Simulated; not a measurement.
Comparisons within one model: virtual-crystal alloy A(1-x)B(x) in sp3s* tight binding. A value that a table varies takes the place of the one given here.

sp3s* tight binding, nearest neighbours only: anion (a) at 0, cation (c) at a/4 (1,1,1), orbitals s, px, py, pz, s* on each; k in units of 2 pi/a. With phases e_j = exp(i (pi/2) k.n_j) for n = (1,1,1), (1,-1,-1), (-1,1,-1), (-1,-1,1): g0 = (e1+e2+e3+e4)/4, g1 = (e1+e2-e3-e4)/4, g2 = (e1-e2+e3-e4)/4, g3 = (e1-e2-e3+e4)/4. The diagonal holds the levels Esa, Epa, Exa (s*) and Esc, Epc, Exc. Anion-cation block: <sa|sc> = Vss g0; <sa|xc> = Vsapc g1; <xa|sc> = -Vscpa g1; <xa|xc> = Vxx g0; <xa|yc> = <ya|xc> = Vxy g3, <xa|zc> = <za|xc> = Vxy g2, <ya|zc> = <za|yc> = Vxy g1; <s*a|xc> = Vxapc g1; <xa|s*c> = -Vpaxc g1; y and z take g2 and g3 in place of g1; s-s* and s*-s* vanish.

Virtual crystal: a(x) = (1 - x) aA + x aB (Vegard); the six levels are averaged linearly; the seven couplings follow Harrison's rule, V(x) a(x)^2 = (1 - x) V_A aA^2 + x V_B aB^2. No spin-orbit coupling and no disorder. Gaps are measured from the top of the valence band at Gamma; the Delta value is the minimum on (kx,0,0) for kx from 0.5 to 1.

Values chosen for the exercise (A near a published set for GaAs, B for GaSb; such sets place X and L only to about 0.5 eV; not measured data): aA = 5.649 angstrom (lattice constant of A); aB = 6.09 angstrom (of B); pA = (-8.339, 1.038, -2.651, 3.681, 8.612, 6.72, -6.429, 1.952, 5.078, 4.48, 5.794, 4.823, 4.813) eV (order Esa, Epa, Esc, Epc, Exa, Exc, Vss, Vxx, Vxy, Vsapc, Vscpa, Vxapc, Vpaxc); pB = (-7.309, 0.854, -3.912, 2.904, 6.65, 5.975, -6.134, 1.585, 4.124, 4.942, 4.65, 4.996, 4.202) eV (the same for B); x = 0.51 (fraction of B).

## Gaps across the alloy

Bowing b from E(x) = (1 - x) E(0) + x E(1) - b x (1 - x), taken at x = 0.5.

Gaps (eV):
```
x      a (angstrom)   Gamma   Delta       L
0.000        5.6490  1.5327  2.0582  1.6952
0.125        5.7041  1.4238  1.9467  1.5945
0.250        5.7592  1.3183  1.8368  1.4959
0.375        5.8144  1.2165  1.7283  1.3996
0.500        5.8695  1.1183  1.6175  1.3055
0.625        5.9246  1.0238  1.5039  1.2137
0.750        5.9798  0.9330  1.3892  1.1244
0.875        6.0349  0.8460  1.2747  1.0375
1.000        6.0900  0.7629  1.1614  0.9532
```

bowing (eV): Gamma 0.118, Delta -0.031, L 0.075

The lowest valley is Gamma throughout. The bowing is +0.118 (Gamma), -0.031 (Delta) and +0.075 eV (L); a positive value means that the gap sags below the straight line. The virtual crystal leaves out the part of the bowing that comes from disorder and bond relaxation, and this model places the Delta and L valleys only roughly, so crossings, or their absence, can differ from those of the real alloy.

## Two ways to average the couplings

The gaps with the 1/a^2 rule and with a plain linear average of all thirteen parameters.

Gaps (eV):
```
x      Gamma   Delta       L  Gamma, linear  Delta, linear  L, linear
0.10  1.4453  1.9689  1.6145         1.4495         1.9722     1.6176
0.25  1.3183  1.8368  1.4959         1.3271         1.8434     1.5026
0.50  1.1183  1.6175  1.3055         1.1298         1.6280     1.3144
0.75  0.9330  1.3892  1.1244         0.9415         1.3990     1.1312
0.90  0.8291  1.2519  1.0205         0.8331         1.2570     1.0237
```

At x = 0.5 the two rules differ by -11.5 (Gamma), -10.4 (Delta) and -8.9 meV (L), with lattice constants 7.81 % apart: in terms of bowing, b = 4 times the sag at x = 0.5, the rule adds +0.046, +0.042 and +0.036 eV. The ends x = 0 and 1 are the same under both rules.

## Composition and lattice constants

Gaps of the alloy. Each row changes one parameter from the base and keeps the others.

Results:
```
case                 gap Gamma (eV)  gap Delta (eV)  gap L (eV)  kx of the Delta minimum
base                         1.1106          1.6085      1.2981                    0.915
x = 0.46                     1.1493          1.6534      1.3353                    0.929
aA = 5.762 angstrom          1.1116          1.6114      1.2995                    0.918
aB = 6.212 angstrom          1.1111          1.6055      1.2973                    0.912
```

The largest shifts from the base row, up to three for each result and ties (the steps differ in size, so this ranks the rows, not the parameters). gap Gamma (eV): x +0.0387, aA +0.0010, aB +0.0004. gap Delta (eV): x +0.0448, aB -0.0030, aA +0.0029. gap L (eV): x +0.0373, aA +0.0014, aB -0.0007. kx of the Delta minimum: x +0.013, aA +0.003, aB -0.003. The lattice constants enter only through the weights of the couplings.

Computed by a small Python program: `OMP_NUM_THREADS=1 python calculate.py 1451436 1451437 out.jsonl` (the numbers bound the seed that draws the inputs); one thread of a shared host (Intel(R) Xeon(R) Processor @ 2.30GHz), about 0.05 s for the whole set of steps.
